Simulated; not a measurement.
Inside a calculation. Model: interdiffusion of a quantum well during annealing: blurred potential and shift of the confined levels. Computed by a small Python program that keeps every step. Command: `OMP_NUM_THREADS=1 python calculate.py 3027238 3027239 out.jsonl qwi walk`. One thread of a shared host (Intel(R) Xeon(R) Processor @ 2.30GHz), about 0.06 s of CPU time with the checks. Intermediate numbers are printed to about 7 digits and carried at full precision; extremes and crossings named in words are read from the listed rows.

A square well of width w is blurred by Fick diffusion with a constant coefficient; band offsets are linear in composition, masses are uniform, and strain and excitons are ignored.

Inputs (values chosen for the exercise, modelled on GaAs in AlGaAs): well width w = 9.6 nm; electron mass m_e = 0.0672 m_0; hole mass m_h = 0.399 m_0; conduction offset V_c = 0.25 eV; valence offset V_v = 0.11 eV; prefactor D0 = 2.3 cm^2/s; activation energy E = 3.9 eV; anneal temperature T = 820 C; anneal time t = 710 s.

Constants: k_B = 8.617333262e-05 eV/K; hbar^2/(2 m_0) = 3.80998212 eV angstrom^2.

## Diffusion length

D = D0 exp(-E/(k_B T)); L = sqrt(D t); share of well material at the centre erf(w/(4L)); 1 nm = 1e-7 cm. Temperatures in kelvin are T(C) + 273.15.

diffusivity D = 2.406885e-18 cm^2/s

diffusion length L = 0.4133870 nm

ratio L/w = 0.04306115

share at the centre = 1

## Levels before the anneal

Square well, ground state: take the lowest root of k tan(k w/2) = kappa, k^2 = E/c, kappa^2 = (V - E)/c, c = hbar^2/(2m) with hbar^2/(2 m_0) in eV angstrom^2.

electron level before the anneal = 34.76746 meV

hole level before the anneal = 7.145758 meV

Caution: the well mass is used in the barriers too; a heavier barrier mass would lower these levels.

## Levels after the anneal

With L = sqrt(D t) and the share at the centre erf(w/(4L)). After the anneal: V(z) = V {1 - (1/2)[erf((w/2 - z)/(2L)) + erf((w/2 + z)/(2L))]}, energies counted from the original well bottom. Finite differences on 3000 points over |z| < w/2 + 6L + 25 nm; shifts are taken against the same grid with cell-averaged square steps. Rise of the bottom = V (1 - share at the centre). Overlap = |<electron|hole>|^2.

shift of the electron level = 2.011 meV

shift of the hole level = 0.737 meV

blue shift of the transition = 2.748 meV

rise of the gap at the centre = 0 meV

overlap = 0.9853

The centre is still intact, so the shift comes from rounded edges that narrow the lower part of the well.

## Shift against diffusion length

First-order estimate for small L: the shift is 2 L^2 V |d(psi^2)/dz| at an edge, with psi the normalised square-well state: psi^2 = cos^2(k z)/(w/2 + 1/kappa) inside, so |d(psi^2)/dz| = k sin(k w)/(w/2 + 1/kappa).

Shifts (meV):
```
L/w   L (nm)  share at the centre  electron    hole      sum  first-order sum
0.02   0.192                    1      0.46   0.172    0.631        0.6815229
0.04   0.384                    1     1.747   0.641    2.387         2.726091
0.07   0.672            0.9999996     5.058   1.858    6.916         8.348655
0.1     0.96            0.9995930      9.96   3.757   13.718         17.03807
0.15    1.44            0.9815779    21.499    8.73   30.229         38.33566
0.2     1.92            0.9229001    36.066  15.667   51.733         68.15229
0.3     2.88            0.7614072    66.049  30.693   96.742         153.3426
0.45    4.32            0.5679416   100.527  48.046  148.573         345.0210
0.7     6.72            0.3864947   134.208  64.699  198.907         834.8655
1        9.6            0.2763264   155.688  75.112    230.8         1703.807
```

The sum grows as L^1.92 between the first rows (L^2, linear in time, in first order) and as L^0.42 between the last, as it bends towards the limit V_c + V_v less the original levels, 318.1 meV. The first-order form is off by +8 % in the first row and +24 % at L/w = 0.1; it needs L well below the decay length 1/kappa. At L/w = 0.2 the electron level has moved by the larger share of its offset (14.2 % for the hole, 14.4 % for the electron).

Checks made by the program: finite differences against the square-well equation (relative difference 1e-05).
